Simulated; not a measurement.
Gas equilibrium in the Si-H-Cl system over solid silicon: deposition, etching and selectivity: one step, computed by a small program. Command: `OMP_NUM_THREADS=1 python calculate.py 3011571 3011572 out.jsonl sicl walk`. One thread of a shared host (Intel(R) Xeon(R) Processor @ 2.30GHz), about 0.2 s of CPU time with the checks.

Ideal gas over pure silicon; species H2, HCl, SiCl4, SiHCl3, SiH2Cl2, SiCl2; Cl2 and SiH4 are negligible. Pressures in bar.

Task: Equilibrium constants. K_i = exp[-(dH_i - T dS_i)/(R T)]. Eliminating Cl2 with HCl, a species SiH_a Cl_c has p = K_i K_HCl^(-c) p(HCl)^c p(H2)^((a - c)/2) =: Q_i p(HCl)^c p(H2)^((a - c)/2).

Inputs (values chosen for the exercise, modelled on the Si-H-Cl system): temperature T = 1420 K.

Silicon source: SiH2Cl2.

dH of formation from Si, H2, Cl2 (kJ/mol): HCl -94.74, SiCl4 -658.3, SiHCl3 -499.8, SiH2Cl2 -324.2, SiCl2 -171.4

dS of formation (J/(mol K)): HCl 6.03, SiCl4 -124, SiHCl3 -105, SiH2Cl2 -94.1, SiCl2 36.6

Constants: R = 8.314462618 J/(mol K).

Give: log10 K_i; log10 Q_i.

Result:

log10 K_i: HCl 3.80, SiCl4 17.74, SiHCl3 12.90, SiH2Cl2 7.01, SiCl2 8.22

log10 Q_i: SiCl4 2.538, SiHCl3 1.501, SiH2Cl2 -0.590, SiCl2 0.617
